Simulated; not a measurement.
Worked calculation: finite square well with mass mismatch (envelope functions). Values are carried at full precision from step to step, so a last printed digit may differ when a step is redone from the rounded ones.

A square well of width L and depth V0, mass mw inside and mb outside, energies from the bottom of the well, c = hbar^2/2m0. k = sqrt(mw E/c), kappa = sqrt(mb (V0 - E)/c). psi and psi'/m are continuous at the walls (BenDaniel-Duke), so level n solves k L + 2 atan[(k/mw)/(kappa/mb)] = n pi.

Constants: hbar^2/2m0 = 3.80998211 eV angstrom^2.

Inputs chosen for the exercise (near those of a GaAs well in AlAs, Gamma valley only: the X edge of AlAs, about 0.2 eV up, is left out; shifted at random, so the results belong to these values and not to a real crystal):
- L = 42 angstrom (well width)
- V0 = 0.992 eV (barrier height)
- mw = 0.0671 m0 (mass in the well)
- mb = 0.155 m0 (mass in the barrier)
- alpha_w = 0.59 1/eV (non-parabolicity in the well)
- alpha_b = 0.32 1/eV (non-parabolicity in the barrier)

## How many levels are bound

At E = V0 the arctangent equals pi/2, so level n is bound if k0 L > (n - 1) pi with k0 = sqrt(mw V0/c). Compare with the infinitely deep well, E1(hard) = c (pi/L)^2/mw.

k0 = 0.13218 1/angstrom
k0 L/pi = 1.7671
number of bound levels = 2
E1(hard) = 0.3177 eV

The count does not depend on mb. One more level binds at L = 47.5 angstrom.

## The lowest level by bisection

f(E) = k L + 2 atan[(k/mw)/(kappa/mb)] - pi rises with E. Twelve halvings of [0, V0]: keep the half in which f changes sign.

Bisection:
```
step  low (eV)  high (eV)  midpoint (eV)        k    kappa        f
1      0.00000    0.99200        0.49600  0.09346  0.14205   2.7616
2      0.00000    0.49600        0.24800  0.06609  0.17398   1.0746
3      0.00000    0.24800        0.12400  0.04673  0.18792  -0.1360
4      0.12400    0.24800        0.18600  0.05723  0.18108   0.5236
5      0.12400    0.18600        0.15500  0.05225  0.18453   0.2112
6      0.12400    0.15500        0.13950  0.04957  0.18623   0.0427
7      0.12400    0.13950        0.13175  0.04817  0.18708  -0.0453
8      0.13175    0.13950        0.13562  0.04887  0.18665  -0.0010
9      0.13562    0.13950        0.13756  0.04922  0.18644   0.0209
10     0.13562    0.13756        0.13659  0.04905  0.18655   0.0100
11     0.13562    0.13659        0.13611  0.04896  0.18660   0.0045
12     0.13562    0.13611        0.13587  0.04892  0.18663   0.0018
```

After twelve halvings the bracket is V0/4096 = 0.242 meV wide.

## Bound levels

Solve the condition for each n (six at most). With A = cos(kL/2) for even and sin(kL/2) for odd levels, the probability in the barriers is Pb = (A^2/kappa)/(A^2/kappa + L/2 +/- sin(kL)/(2k)), + for even.

Levels:
```
n  parity  E (eV)  k (1/angstrom)  kappa (1/angstrom)      Pb
1    even  0.1357         0.04889             0.18664  0.0456
2     odd  0.5634         0.09961             0.13205  0.1836
```

The lowest level lies at 43 % of the infinite-well value and decays into the barrier over 1/kappa = 5.4 angstrom. Above about 0.5 eV (from level 2 on) a parabolic band is a rough model.

## Mass in the plane and density of states

To first order in the in-plane energy, 1/m_par = (1 - Pb)/mw + Pb/mb for each subband. Each adds a step D = m_par/(2 pi c) to the density of states per area (spin included, one valley); 1/angstrom^2 = 1e16/cm^2.

Subbands:
```
n  m_par (m0)  D (1e13/(eV cm^2))
1      0.0689               2.877
2      0.0749               3.129
```

## Levels with energy-dependent masses

Non-parabolic bands: mw is replaced by mw (1 + alpha_w E) and mb by mb (1 - alpha_b (V0 - E)), in k, kappa and the matching condition alike.

Solve the same condition with the energy-dependent masses, and list the shift from the parabolic levels that exist in both.

Levels:
```
n  E (eV)  mass inside  mass outside  shift (meV)
1  0.1431       0.0728        0.1129          7.4
2  0.5023       0.0870        0.1307        -61.1
3  0.9318       0.1040        0.1520            -
```

Level 1 moves by +7.4 meV and level 2 by -61.1 meV. The lighter mass deep in the barrier hardens the wall for low levels; the heavier mass in the well wins higher up. The heavier mass inside raises k at E = V0, which binds further levels (1 of them among the six at most that are listed).

## Checks

- Lowest level by finite differences (200 cells across the well) against the matching condition, eV: both 0.1357.

A small program; command `OMP_NUM_THREADS=1 python calculate.py 1250910 1250911 out.jsonl`; about 0.01 s on one thread of a shared Intel(R) Xeon(R) Processor @ 2.30GHz.
